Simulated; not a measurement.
Worked calculation: silicon, its oxide and volatile SiO: active and passive oxidation, oxide removal in vacuum and hydrogen. Computed by a small Python program that keeps every step. Command: `OMP_NUM_THREADS=1 python calculate.py 3018947 3018948 out.jsonl sioeq walk`. One thread of a shared host (Intel(R) Xeon(R) Processor @ 2.30GHz), about 0.01 s of CPU time with the checks. Intermediate numbers are printed to about 5 digits and carried at full precision; extremes and crossings named in words are read from the listed rows.

Ideal gases, pure solids, standard pressure 1e5 Pa; N_Si = 49.9 atoms/nm^3, N_ox = 22.1 SiO2/nm^3, masses SiO 44.085 u and O2 31.998 u.

Inputs (values chosen for the exercise, modelled on the Si-O-H system):
```
quantity                                             value       unit
dH of Si + SiO2 -> 2 SiO(g)                          686.4     kJ/mol
dS of Si + SiO2 -> 2 SiO(g)                            336  J/(mol K)
temperature T                                         1250          K
total pressure p                                      5000         Pa
oxidant fraction y                                      19        ppm
gas diffusivity of the oxidant at 273 K and 1e5 Pa    0.17     cm^2/s
diffusivity ratio D(SiO)/D(oxidant)                    0.6          -
boundary layer delta                                  0.56         cm
oxide thickness d                                     0.74         nm
evaporation coefficient alpha of SiO                0.0038          -
```

Ambient: O2 in an inert gas.

Constants: R = 8.314462618 J/(mol K); u = 1.6605390666e-27 kg; k_B = 1.380649e-23 J/K; e = 1.602176634e-19 C; N_A = 6.02214076e+23 1/mol.

## SiO pressure over Si and SiO2

At the Si/SiO2 contact p_eq(SiO) = 1e5 Pa x exp[-(dH - T dS)/(2 R T)]. Free evaporation: flux = alpha p_eq/sqrt(2 pi M k_B T); two SiO remove one SiO2, so the oxide thins at flux/(2 N_ox).

p_eq(SiO) = 0.27163 Pa

evaporation flux = 11.585 1/(nm^2 s)

thinning rate = 0.26211 nm/s

time to remove the oxide in vacuum = 2.8232 s

p_eq rises a decade for each 87 K. Caution: real oxides go by voids that nucleate and spread, which takes longer than uniform thinning.

## Active or passive

At the Si/SiO2 contact p_eq(SiO) = 1e5 Pa x exp[-(dH - T dS)/(2 R T)]. Wagner's model: across one boundary layer the oxidant flows in and SiO out, 2 Si + O2 -> 2 SiO, so p_SiO(surface) = 2 p_ox/ratio of diffusivities. Oxide forms when this reaches p_eq: p_c = (1/2) [D(SiO)/D(ox)] p_eq. D = D0 (T/273)^1.75 (1e5/p); etch rate when active = 2 D p_ox/(delta k_B T N_Si). The oxidant pressure at the surface is taken as zero. p_ox = y p.

oxidant pressure p_ox = 0.095 Pa

critical pressure p_c = 0.081490 Pa

p_ox/p_c = 1.1658

etch rate at min(p_ox, p_c) = 9.8808 nm/min

temperature above which the surface stays bare = 1255.8 K

Passive: oxide covers the surface; the rate given is the largest active one, reached just below p_c. Caution: near the boundary oxide covers the surface in patches, and roughening and pitting are worst.

## Removing the oxide in this ambient

The net loss of SiO is the evaporation flux alpha p_eq/sqrt(2 pi M k_B T) in series with diffusion, D(SiO) p_eq/(delta k_B T) with D(SiO) = ratio x D0 (T/273)^1.75 (1e5/p), less the oxidant supply, p_ox/p_c times that diffusion flux; time = 2 N_ox d/flux; none if the net flux is not positive (shown as 0).

net flux of SiO = 0 1/(nm^2 s)

bake time = 0 s

The oxide cannot be removed at this T.

## The boundary against temperature

The formulas are those given above.

Boundary:
```
T (K)  p_eq(SiO) (Pa)    p_c (Pa)  p_c/p (ppm)  largest etch rate, at p_ox = p_c (nm/min)  state at p_ox
973        2.2450e-05  6.7351e-06   1.3470e-03                                 6.7675e-04        passive
1048       4.6745e-04  1.4023e-04   2.8047e-02                                 1.4898e-02        passive
1123       6.4883e-03  1.9465e-03   3.8930e-01                                 2.1779e-01        passive
1198       6.4788e-02  1.9436e-02   3.8873e+00                                 2.2828e+00        passive
1273       4.9328e-01  1.4799e-01   2.9597e+01                                 1.8190e+01         active
1348       2.9964e+00  8.9892e-01   1.7978e+02                                 1.1534e+02         active
1423       1.5049e+01  4.5147e+00   9.0295e+02                                 6.0331e+02         active
1498       6.4304e+01  1.9291e+01   3.8583e+03                                 2.6792e+03         active
```

From 973 to 1498 K the tolerated oxidant rises by 6.5 decades, with the slope dH/2 = 3.56 eV. The given ambient is active in 4 of the eight rows. At 973 K a bare surface needs under 6.7e-6 Pa of oxidant, which is why cool epitaxy needs ultraclean gas, low pressure or high vacuum.

Checks made by the program: van 't Hoff slope (relative difference below 1e-10).
